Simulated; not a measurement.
Interdiffusion of a quantum well during annealing: blurred potential and shift of the confined levels. From one set of inputs to another, one input at a time. Computed by a small Python program. Command: `OMP_NUM_THREADS=1 python calculate.py 3030112 3030113 out.jsonl qwi ladder`. One thread of a shared host (Intel(R) Xeon(R) Processor @ 2.30GHz), about 0.1 s of CPU time with the checks.

A square well of width w is blurred by Fick diffusion with a constant coefficient; band offsets are linear in composition, masses are uniform, and strain and excitons are ignored.

The inputs printed are set A. Set A is modelled on InGaAs in InP; the values taken over come from a set modelled on InGaAs in GaAs. Inputs not listed in the table keep their values of set A, so the rows need not describe a real material.

Inputs (values chosen for the exercise, modelled on InGaAs in InP):
```
quantity                value    unit
well width w              6.7      nm
electron mass m_e      0.0435     m_0
hole mass m_h           0.418     m_0
conduction offset V_c    0.18      eV
valence offset V_v       0.36      eV
prefactor D0             0.73  cm^2/s
activation energy E      3.37      eV
anneal temperature T      760       C
anneal time t             180       s
```

Constants: k_B = 8.617333262e-05 eV/K; hbar^2/(2 m_0) = 3.80998212 eV angstrom^2.

Method:
- D = D0 exp(-E/(k_B T)); L = sqrt(D t); share of well material at the centre erf(w/(4L)); 1 nm = 1e-7 cm.
- Temperatures in kelvin are T(C) + 273.15.
- With L = sqrt(D t) and the share at the centre erf(w/(4L)). After the anneal: V(z) = V {1 - (1/2)[erf((w/2 - z)/(2L)) + erf((w/2 + z)/(2L))]}, energies counted from the original well bottom. Finite differences on 3000 points over |z| < w/2 + 6L + 25 nm; shifts are taken against the same grid with cell-averaged square steps.
- Rise of the bottom = V (1 - share at the centre). Overlap = |<electron|hole>|^2.

Each row keeps all changes above it; columns: (1) input moved; (2) from; (3) to; (4) blue shift of the transition (meV); (5) shift of the electron level (meV); (6) shift of the hole level (meV):
```
(1)                                                        (2)        (3)      (4)     (5)      (6)
set A                                                        -          -   17.512   6.130   11.382
anneal temperature T (C)                                   760        850  217.183  50.905  166.278
conduction offset V_c (eV)                                0.18       0.14  201.520  35.242  166.278
valence offset V_v (eV)                                   0.36      0.058   58.093  35.242   22.851
anneal time t (s)                                          180         18   12.937   8.083    4.855
well width w (nm)                                          6.7        6.4   13.546   8.316    5.230
electron mass m_e (m_0)                                 0.0435     0.0571   14.737   9.507    5.230
prefactor D0 (cm^2/s) and activation energy E (eV)  0.73, 3.37  4.5, 3.34   58.853  37.124   21.729
```

Where does the difference come from?

Blue shift of the transition goes from 17.5 to 58.9, a factor 3.36 in all. The largest single move comes from anneal temperature T (a factor 12.4), and anneal time t works against it (a factor 0.223). Shift of the electron level goes from 6.13 to 37.1, a factor 6.06 in all. The largest single move comes from anneal temperature T (a factor 8.30), and anneal time t works against it (a factor 0.229). Shift of the hole level goes from 11.4 to 21.7, a factor 1.91 in all. The largest single move comes from anneal temperature T (a factor 14.6), and valence offset V_v works against it (a factor 0.137). The single moves hold for this order of the switches; the total does not depend on the order.

Extremes, crossings and ranges named in words are read from the listed rows.
